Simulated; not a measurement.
# From Si/Cl in equilibrium back to pressure p

Model: gas equilibrium in the Si-H-Cl system over solid silicon: deposition, etching and selectivity. Computed by a small Python program. Command: `OMP_NUM_THREADS=1 python calculate.py 3003764 3003765 out.jsonl sicl inv`. One thread of a shared host (Intel(R) Xeon(R) Processor @ 2.30GHz), about 0.4 s of CPU time with the checks.

Ideal gas over pure silicon; species H2, HCl, SiCl4, SiHCl3, SiH2Cl2, SiCl2; Cl2 and SiH4 are negligible. Pressures in bar.

Inputs (values chosen for the exercise, modelled on the Si-H-Cl system):
```
quantity                        value  unit
temperature T                    1320     K
source per H2 in the feed y_s   0.025     -
HCl per H2 in the feed y_h     0.0043     -
start: log10 p(HCl)/bar            -2     -
largest number of steps            60     -
```

Silicon source: SiHCl3.

dH of formation from Si, H2, Cl2 (kJ/mol): HCl -94.99, SiCl4 -656.7, SiHCl3 -498.8, SiH2Cl2 -325.8, SiCl2 -172

dS of formation (J/(mol K)): HCl 6.12, SiCl4 -128, SiHCl3 -105, SiH2Cl2 -89.6, SiCl2 35.9

Constants: R = 8.314462618 J/(mol K).

Method:
- Per H2: Cl = 3 y_s + y_h, H = 2 + 1 y_s + y_h, Si = y_s. Cl/H is conserved; Si/Cl is not.
- K_i = exp[-(dH_i - T dS_i)/(R T)]. Eliminating Cl2 with HCl, a species SiH_a Cl_c has p = K_i K_HCl^(-c) p(HCl)^c p(H2)^((a - c)/2) =: Q_i p(HCl)^c p(H2)^((a - c)/2).
- Two unknowns: for a trial p(HCl), p(H2) follows from the sum of pressures = p; the residual is r = log10[(sum c p)/(2 p(H2) + sum a p)] - log10(Cl/H), the sums running over all species with c chlorine and a hydrogen atoms, HCl included.
- Newton steps in log10 p(HCl) with a backward difference of 1e-6; where no p(H2) fits (a dash) the trial is lowered by 0.5 and later steps stay below it, by halving; the larger root for p(H2) is taken; stop at |r| < 1e-10.
- (Si/Cl) in equilibrium = sum of silicon species/(sum c p). Yield = 1 - (Si/Cl)eq/(Si/Cl)feed: positive for deposition, negative for etching. The feed is at the boundary when y_s/(Cl per H2) equals the equilibrium ratio.

Problem. A run gave the result below. Find the pressure p, known to lie between 0.0056 and 0.012 bar.

Si/Cl in equilibrium = 0.1408297

Solution.

Each step takes the trial c = (a f_b - b f_a)/(f_b - f_a), f being the result less the target and a, b, c the logarithms of the listed values; c replaces end b, the old b replaces a if the sign of f changed, and otherwise f_a is halved.

Scan of the range:
```
pressure p (bar)  Si/Cl in equilibrium
0.00560                       0.140355
0.00636                       0.140444
0.00722                       0.140546
0.00820                       0.140660
0.00931                       0.140790
0.01060                       0.140939
0.01200                       0.141101
```

False position (Illinois rule, in the logarithm of the input) inside the bracket:
```
step      end a      end b       trial  Si/Cl in equilibrium
1     0.0093100  0.0106000  0.00963938              0.140828
2     0.0106000  0.0096394  0.00965425              0.140830
3     0.0106000  0.0096542  0.00965556              0.140830
4     0.0096542  0.0096556  0.00965493              0.140830
```

Si/Cl in equilibrium rises at every point of a 13-point scan of the range (every second point is shown), so one value fits; it is bracketed by 0.00931 and 0.0106. Answer: pressure p = 0.009655 bar.
